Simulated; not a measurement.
Virtual-crystal alloy A(1-x)B(x) in sp3s* tight binding: sweeps and comparisons. A value that a table varies takes the place of the one given here.

sp3s* tight binding, nearest neighbours only: anion (a) at 0, cation (c) at a/4 (1,1,1), orbitals s, px, py, pz, s* on each; k in units of 2 pi/a. With phases e_j = exp(i (pi/2) k.n_j) for n = (1,1,1), (1,-1,-1), (-1,1,-1), (-1,-1,1): g0 = (e1+e2+e3+e4)/4, g1 = (e1+e2-e3-e4)/4, g2 = (e1-e2+e3-e4)/4, g3 = (e1-e2-e3+e4)/4. The diagonal holds the levels Esa, Epa, Exa (s*) and Esc, Epc, Exc. Anion-cation block: <sa|sc> = Vss g0; <sa|xc> = Vsapc g1; <xa|sc> = -Vscpa g1; <xa|xc> = Vxx g0; <xa|yc> = <ya|xc> = Vxy g3, <xa|zc> = <za|xc> = Vxy g2, <ya|zc> = <za|yc> = Vxy g1; <s*a|xc> = Vxapc g1; <xa|s*c> = -Vpaxc g1; y and z take g2 and g3 in place of g1; s-s* and s*-s* vanish.

Virtual crystal: a(x) = (1 - x) aA + x aB (Vegard); the six levels are averaged linearly; the seven couplings follow Harrison's rule, V(x) a(x)^2 = (1 - x) V_A aA^2 + x V_B aB^2. No spin-orbit coupling and no disorder. Gaps are measured from the top of the valence band at Gamma; the Delta value is the minimum on (kx,0,0) for kx from 0.5 to 1.

Parameters, chosen for this exercise (A near a published set for GaP, B for GaAs; such sets place X and L only to about 0.5 eV; the results hold for these values, not for the real material): aA = 5.456 angstrom (lattice constant of A); aB = 5.649 angstrom (of B); pA = (-8.107, 1.123, -2.196, 4.123, 8.527, 7.167, -7.458, 2.154, 5.138, 4.283, 6.294, 4.662, 5.112) eV (order Esa, Epa, Esc, Epc, Exa, Exc, Vss, Vxx, Vxy, Vsapc, Vscpa, Vxapc, Vpaxc); pB = (-8.362, 1.041, -2.655, 3.677, 8.613, 6.737, -6.434, 1.955, 5.088, 4.487, 5.805, 4.843, 4.792) eV (the same for B); x = 0.27 (fraction of B).

## Gaps across the alloy

Bowing b from E(x) = (1 - x) E(0) + x E(1) - b x (1 - x), taken at x = 0.5.

Gaps (eV):
```
x      a (angstrom)   Gamma   Delta       L
0.000        5.4560  2.8726  2.3568  2.3909
0.125        5.4801  2.6964  2.3154  2.3018
0.250        5.5042  2.5226  2.2745  2.2132
0.375        5.5284  2.3513  2.2343  2.1252
0.500        5.5525  2.1822  2.1946  2.0378
0.625        5.5766  2.0155  2.1555  1.9509
0.750        5.6007  1.8510  2.1169  1.8647
0.875        5.6249  1.6887  2.0788  1.7792
1.000        5.6490  1.5287  2.0412  1.6944
```

bowing (eV): Gamma 0.074, Delta 0.018, L 0.020

The lowest valley changes from the Delta line to L near x = 0.09 and from L to Gamma near x = 0.73 (linear estimate between rows). The bowing is +0.074 (Gamma), +0.018 (Delta) and +0.020 eV (L); a positive value means that the gap sags below the straight line. The virtual crystal leaves out the part of the bowing that comes from disorder and bond relaxation, and this model places the Delta and L valleys only roughly, so crossings, or their absence, can differ from those of the real alloy.

## Two ways to average the couplings

The gaps with the 1/a^2 rule and with a plain linear average of all thirteen parameters.

Gaps (eV):
```
x      Gamma   Delta       L  Gamma, linear  Delta, linear  L, linear
0.10  2.7315  2.3236  2.3196         2.7377         2.3251     2.3224
0.25  2.5226  2.2745  2.2132         2.5355         2.2776     2.2191
0.50  2.1822  2.1946  2.0378         2.1990         2.1985     2.0456
0.75  1.8510  2.1169  1.8647         1.8634         2.1197     1.8706
0.90  1.6566  2.0712  1.7622         1.6625         2.0726     1.7650
```

At x = 0.5 the two rules differ by -16.8 (Gamma), -3.9 (Delta) and -7.8 meV (L), with lattice constants 3.54 % apart: in terms of bowing, b = 4 times the sag at x = 0.5, the rule adds +0.067, +0.016 and +0.031 eV. The ends x = 0 and 1 are the same under both rules.

## Composition and lattice constants

Gaps of the alloy. Each row changes one parameter from the base and keeps the others.

Results:
```
case                 gap Gamma (eV)  gap Delta (eV)  gap L (eV)  kx of the Delta minimum
base                         2.4951          2.2681      2.1991                    1.000
x = 0.32                     2.4264          2.2519      2.1639                    1.000
aA = 5.565 angstrom          2.5023          2.2699      2.2024                    1.000
aB = 5.762 angstrom          2.4890          2.2662      2.1963                    1.000
```

The largest shifts from the base row, up to three for each result and ties (the steps differ in size, so this ranks the rows, not the parameters). gap Gamma (eV): x -0.0687, aA +0.0072, aB -0.0060. gap Delta (eV): x -0.0161, aB -0.0019, aA +0.0018. gap L (eV): x -0.0352, aA +0.0033, aB -0.0028. kx of the Delta minimum: unchanged at the printed digits by x, aA and aB. The lattice constants enter only through the weights of the couplings. L and Delta lie within 0.15 eV, closer than these parameter sets can order them.

A small program: `OMP_NUM_THREADS=1 python calculate.py 1480839 1480840 out.jsonl`; about 0.1 s, one thread, shared Intel(R) Xeon(R) Processor @ 2.30GHz.
